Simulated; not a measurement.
Inside a calculation. Model: sublimation growth of silicon carbide: vapour species, transport through an inert gas, growth rate and heat balance. Computed by a small Python program that keeps every step. Command: `OMP_NUM_THREADS=1 python calculate.py 3121067 3121068 out.jsonl pvt walk`. One thread of a shared host (Intel(R) Xeon(R) Processor @ 2.30GHz), about 0.01 s of CPU time with the checks. Intermediate numbers are printed to about 7 digits and carried at full precision; extremes and crossings named in words are read from the listed rows.

One-dimensional transport from source to seed; both surfaces are in equilibrium with SiC and carbon. Silicon is in excess in the vapour, so the carbon flux sets the growth. Molar volume of SiC 12.47 cm^3/mol; masses 28.09, 68.18 and 52.11 g/mol for Si, Si2C and SiC2.

Inputs (values chosen for the exercise, of the order of those over SiC in contact with graphite):
```
quantity                             value      unit
A(Si)                                12.83         -
B(Si)                                27550         K
A(Si2C)                              14.86         -
B(Si2C)                              34140         K
A(SiC2)                              15.06         -
B(SiC2)                              34050         K
seed temperature T                    2510         K
source less seed temperature            68         K
gap L                                  2.6        cm
inert gas pressure p                 13000        Pa
diffusivity at 273 K and 1e5 Pa      0.087    cm^2/s
temperature exponent of D             1.74         -
sticking coefficient alpha               1         -
thermal conductivity of the crystal   0.25  W/(cm K)
heat released per mole of SiC          576    kJ/mol
boule length                           1.9        cm
```

Constants: k_B = 1.380649e-23 J/K; u = 1.6605390666e-27 kg; N_A = 6.02214076e+23 1/mol.

## Vapour at seed and source

log10(p_i/Pa) = A_i - B_i/T. Si/C = (p_Si + 2 p_Si2C + p_SiC2)/(p_Si2C + 2 p_SiC2); the carbon carried is p_Si2C + 2 p_SiC2.

pressures at the seed (Pa): Si 71.43390, Si2C 18.13036, SiC2 31.20779

pressures at the source (Pa): Si 139.1302, Si2C 41.4168, SiC2 71.1356

Si/C in the vapour at the seed = 1.724512

total at the source = 251.6825 Pa

ratio of carbon carried, source over seed = 2.280536

Si is the main species at the seed.

## Transport and growth rate

D = D0 (T_m/273)^n (1e5/p) at the mean temperature T_m. Flux of species i: J_i = (p_source - p_seed)/(R_d + R_i), R_d = k_B T_m L/D, R_i = 2 sqrt(2 pi m_i k_B T_m)/alpha for the two surfaces. Growth rate = (J_Si2C + 2 J_SiC2) V_m/N_A. Excess silicon = (J_Si + 2 J_Si2C + J_SiC2)/(J_Si2C + 2 J_SiC2) - 1.

D = 32.52765 cm^2/s

R_d/R_i for SiC2 = 1015.818

fluxes (1/(cm^2 s)): Si 2.409516e+16, Si2C 8.285000e+15, SiC2 1.420780e+16

growth rate = 0.02735844 mm/h

excess silicon per SiC grown = 0.4951513

time for the boule at this rate = 694.4841 h

Diffusion through the gas limits the rate. These fluxes carry 0.50 silicon atoms per SiC beyond what growth needs; they must escape or react with the walls, and the source is left rich in carbon.

## Self-heating of the growth face

The heat of growth q = rate x heat/V_m must flow back through the boule and raises its face by q h/k. With the back of the boule held at T, the face sits at T + x where x = q(T + x, dT - x) h/k; other heat flows are left out.

heat of growth at the first rate = 0.03510305 W/cm^2

rise of the face x = 0.2661020 K

rate with self-heating = 0.02728859 mm/h

loss of rate = 0.2553098 %

## Pressure as the throttle

The formulas are those given above.

Against the inert gas pressure:
```
p (Pa)    D (cm^2/s)  R_d/R_i for SiC2   rate (mm/h)
10      4.228594e+04      7.813984e-01  1.535320e+01
30      1.409531e+04      2.344195e+00  8.241271e+00
100     4.228594e+03      7.813984e+00  3.144841e+00
300     1.409531e+03      2.344195e+01  1.136681e+00
1000    4.228594e+02      7.813984e+01  3.513786e-01
3000    1.409531e+02      2.344195e+02  1.181533e-01
10000   4.228594e+01      7.813984e+02  3.555514e-02
30000   1.409531e+01      2.344195e+03  1.186215e-02
80000   5.285743e+00      6.251187e+03  4.449530e-03
```

The exponent d ln(rate)/d ln p is -0.57 between the first rows and -1.00 between the last; R_d equals R_i at p = 13 Pa. At 8e4 Pa the rate is 0.013 of that at 1000 Pa, which is why a high pressure can hold growth back during heat-up. Rows with p below a few times 250 Pa, the vapour pressure of the source, are outside the dilute model.

Checks made by the program: small-dT limit of the rate against the derivative of the pressures (relative difference 6e-06).
